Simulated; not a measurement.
Worked calculation: thermodynamics of metal silicides: hull, first phase, silicon consumed, nucleation and stability against SiO2. Computed by a small Python program that keeps every step. Command: `OMP_NUM_THREADS=1 python calculate.py 3026473 3026474 out.jsonl silphase walk`. One thread of a shared host (Intel(R) Xeon(R) Processor @ 2.30GHz), about 0.01 s of CPU time with the checks. Intermediate numbers are printed to about 5 digits and carried at full precision; extremes and crossings named in words are read from the listed rows.

Entropies of formation of the solids are neglected, so heats stand for free energies. Si fractions: M5Si3 0.3750, MSi 0.5000, MSi2 0.6667.

Inputs (values chosen for the exercise, for a model metal):

| quantity | value | unit |
|---|---|---|
| heat of formation of M5Si3 | -16.5 | kJ/mol atoms |
| heat of formation of MSi | -13 | kJ/mol atoms |
| heat of formation of MSi2 | -24.1 | kJ/mol atoms |
| molar volume of M | 9.55 | cm^3/mol |
| molar volume of Si | 12.06 | cm^3/mol |
| Si fraction x_e at the lowest liquidus | 0.16 | - |
| metal thickness t | 13 | nm |
| silicon available t_Si | 25 | nm |
| dG of SiO2 at 900 K per mole of O2 | -750 | kJ/mol |
| dG of the oxide of M at 900 K per mole of O2 | -426 | kJ/mol |

Phases: M5Si3, MSi, MSi2.

volumes of the three phases per mole of M (cm^3/mol): 13.6  16.8  24.7

resistivities of the three phases (microohm cm): 66  15  21

## Which phases are stable

A phase is stable if it lies below every straight line between a phase on its left and one on its right (M and Si at zero). Distance = its heat less the lowest such line, negative for a stable phase.

distance to the lowest tie line (kJ/mol atoms): M5Si3 -2.944, MSi 6.757, MSi2 -15.300

Unstable against decomposition into neighbours: MSi.

## First phase

Effective heat of formation: at the interface the mixture has the Si fraction x_e; the limiting element scales the heat, H_eff = H x_e/x if x_e < x, H (1 - x_e)/(1 - x) otherwise. The rule names the most negative as the first phase; its restriction to congruently melting phases is left out here.

H_eff (kJ/mol atoms): M5Si3 -7.040, MSi -4.160, MSi2 -5.784

most negative H_eff = -7.04 kJ/mol atoms

The rule picks M5Si3, ahead of MSi2 by 1.3 kJ/mol; it is not the phase with the most negative heat itself. The rule is empirical and ignores nucleation barriers.

## Thickness, silicon consumed, volume change, sheet resistance

Per phase M_a Si_b, for ample silicon (not limited to t_Si): silicide thickness = t V/V_M; silicon consumed = t (b/a) V_Si/V_M; net volume change = V/(V_M + (b/a) V_Si) - 1; the top surface lies (silicide thickness - silicon consumed) above the old interface; sheet resistance = resistivity/thickness.

Films:

| phase | thickness (nm) | Si consumed (nm) | volume change (%) | top above old interface (nm) | sheet resistance (ohm) |
|---|---|---|---|---|---|
| M5Si3 | 18.513 | 9.850 | -18.980 | 8.6630 | 35.650 |
| MSi | 22.869 | 16.417 | -22.258 | 6.4524 | 6.559 |
| MSi2 | 33.623 | 32.834 | -26.641 | 0.7895 | 6.246 |

silicon consumed by MSi = 16.417 nm

sheet resistance of MSi = 6.5591 ohm

For a given sheet resistance the silicon consumed goes as resistivity x (b/a)/V: M5Si3 2.91, MSi 0.893, MSi2 1.70. It is least for MSi, which matters on shallow junctions and thin silicon. All three reactions shrink the total volume.

## End state on a thin silicon layer

Overall Si fraction x0 = (t_Si/V_Si)/(t_Si/V_Si + t/V_M). In equilibrium the two stable phases that bracket x0 share the atoms by the lever rule.

overall Si fraction x0 = 0.60362

End state: M5Si3 + MSi2

share of atoms in the Si-richer phase = 0.78384

## Metal on SiO2

Per mole of O2: M + SiO2 -> oxide of M + (1/b) M_a Si_b has dG = G(oxide of M) - G(SiO2) + ((a + b)/b) H for each silicide; without silicide the last term is absent.

dG without silicide = 324 kJ/mol O2

dG with silicide (kJ/mol O2): M5Si3 280.00, MSi 298.00, MSi2 287.85

lowest dG = 280 kJ/mol O2

The metal is stable on SiO2 (a tie line joins them), which helps in self-aligned silicide steps; adhesion to the oxide is then often poor.

## First phase against the interface composition

The formulas are those given above.

H_eff (kJ/mol atoms):

| x_e | M5Si3 | MSi | MSi2 | first phase |
|---|---|---|---|---|
| 0.10 | -4.400 | -2.60 | -3.615 | M5Si3 |
| 0.20 | -8.800 | -5.20 | -7.230 | M5Si3 |
| 0.30 | -13.200 | -7.80 | -10.845 | M5Si3 |
| 0.36 | -15.840 | -9.36 | -13.014 | M5Si3 |
| 0.42 | -15.312 | -10.92 | -15.183 | M5Si3 |
| 0.48 | -13.728 | -12.48 | -17.352 | MSi2 |
| 0.54 | -12.144 | -11.96 | -19.521 | MSi2 |
| 0.60 | -10.560 | -10.40 | -21.690 | MSi2 |
| 0.66 | -8.976 | -8.84 | -23.859 | MSi2 |
| 0.75 | -6.600 | -6.50 | -18.075 | MSi2 |

Each phase is a triangle with its apex at its own composition. In order of x_e the first phase is M5Si3, then MSi2. On either side of all three the ranking is that of H/x (Si-poor) or H/(1 - x) (Si-rich).

Checks made by the program: conservation of silicon atoms (relative difference below 1e-10).
